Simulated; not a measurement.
Worked calculation: speciation in dilute and buffered hydrofluoric acid, oxide etch rate and bath loading. Computed by a small Python program that keeps every step. Command: `OMP_NUM_THREADS=1 python calculate.py 3121315 3121316 out.jsonl hfetch walk`. One thread of a shared host (Intel(R) Xeon(R) Processor @ 2.30GHz), about 0.01 s of CPU time with the checks. Intermediate numbers are printed to about 7 digits and carried at full precision; extremes and crossings named in words are read from the listed rows.

Concentrations stand for activities, NH4+ and Cl- are spectators, and water ionisation is neglected. H, F and HF2 denote the ions H+, F- and HF2-. The base temperature is 298 K.

Inputs (values chosen for the exercise, of the order of those for thermal oxide at room temperature): HF added = 0.78 mol/L; NH4F added = 0 mol/L; HCl added = 0 mol/L; K1 = [H][F]/[HF] = 0.000745 mol/L; K2 = [HF2]/([HF][F]) = 3.48 L/mol; K3 = [H2F2]/[HF]^2 = 2.35 L/mol; rate constant of neutral HF k_a = 8.8 nm L/(min mol); rate constant of HF2 k_b = 46 nm L/(min mol); activation energy = 0.43 eV; temperature error = 1.3 K; oxide removed per wafer = 3.7 nm; wafer diameter = 15 cm; bath volume = 40 L; wafers processed = 500.

Constants: k_B = 8.617333262e-05 eV/K.

## One trial

Fluoride balance: [HF] + [F] + 2 [HF2] + 2 [H2F2] = HF added + NH4F added. Acid balance: [H] + [HF] + [HF2] + 2 [H2F2] = HF added + HCl added. For a trial [H], [HF] = [H][F]/K1, and the fluoride balance is a quadratic in [F]. Take pH = 3. The residual is the left side of the acid balance less the right.

[F] = 0.1536034 mol/L

[HF] = 0.2061790 mol/L

[HF2] = 0.1102108 mol/L

[H2F2] = 0.09989798 mol/L

residual = -0.2628142 mol/L

The residual is negative, so the pH lies below 3.

## Bisection in pH

Ten halvings of the interval from -1 to 7; a positive residual moves the lower end up.

Steps:
```
step       low      high  trial pH  residual (mol/L)
1     -1.00000  7.000000  3.000000     -2.628142e-01
2     -1.00000  3.000000  1.000000      9.513336e-02
3      1.00000  3.000000  2.000000     -3.502584e-02
4      1.00000  2.000000  1.500000      1.652786e-02
5      1.50000  2.000000  1.750000     -8.489493e-03
6      1.50000  1.750000  1.625000      3.770188e-03
7      1.62500  1.750000  1.687500     -2.364525e-03
8      1.62500  1.687500  1.656250      6.946497e-04
9      1.65625  1.687500  1.671875     -8.361015e-04
10     1.65625  1.671875  1.664062     -7.112630e-05
```

## Equilibrium

The root is refined to 1e-13 in pH = -log10 [H].

pH = 1.663336

[F] = 0.01050945 mol/L

[HF] = 0.3062579 mol/L

[HF2] = 0.01120073 mol/L

[H2F2] = 0.2204156 mol/L

The largest share of the fluorine, 57 %, is in the dimer.

## Etch rate

Rate = k_a ([HF] + 2 [H2F2]) + k_b [HF2], an empirical two-term form. Time = oxide/rate; a temperature error changes the rate by exp((E_a/k_B)(1/298 - 1/(298 + error))) - 1.

etch rate = 7.089618 nm/min

share of HF2 in the rate = 7.267441 %

etch time = 31.31340 s

rate change from the temperature error = 7.544055 %

## Trading HF for NH4F at fixed fluoride

Total fluoride is held at HF + NH4F added, without HCl; x is the share added as HF.

Against x:
```
x           pH  [F] (mol/L)  [HF] (mol/L)  [HF2] (mol/L)  rate (nm/min)
0.05  4.938796    0.7136232     0.0110285      0.0273883       1.361944
0.15  4.337412    0.5886260     0.0363305      0.0744200       3.797619
0.30  3.844518    0.4252868     0.0816597      0.1208562       6.553792
0.40  3.590191    0.3342076     0.1152575      0.1340494       7.729976
0.50  3.361008    0.2565461     0.1499689      0.1338894       8.408852
0.60  3.141085    0.1903796     0.1846628      0.1223430       8.663200
0.75  2.790569    0.1081413     0.2351073      0.0884784       8.425142
0.90  2.299723    0.0418959     0.2820282      0.0411191       7.663099
1.00  1.663336    0.0105095     0.3062579      0.0112007       7.089618
```

[HF2] is largest at x = 0.4 and the rate at x = 0.6 among these rows; HF2 needs both HF and F. At its best the mixture etches 1.22 times as fast as HF alone.

## Bath loading

Loading: SiO2 + 6 HF -> 2 H + SiF6(2-) + 2 H2O. With y mol/L of oxide dissolved, 6 y of fluoride is bound and 4 y of acid is used up: the balances use fluoride - 6 y and acid - 4 y. y = wafers x area x thickness x 0.03745 mol/cm^3/volume, one face of each wafer.

oxide dissolved y = 0.03060807 mmol/L

pH after loading = 1.662761

rate after loading = 7.087642 nm/min

change of the rate = -0.02787085 %

Checks made by the program: charge balance [H] + [NH4] = [F] + [HF2] + [Cl] (relative difference below 1e-10).
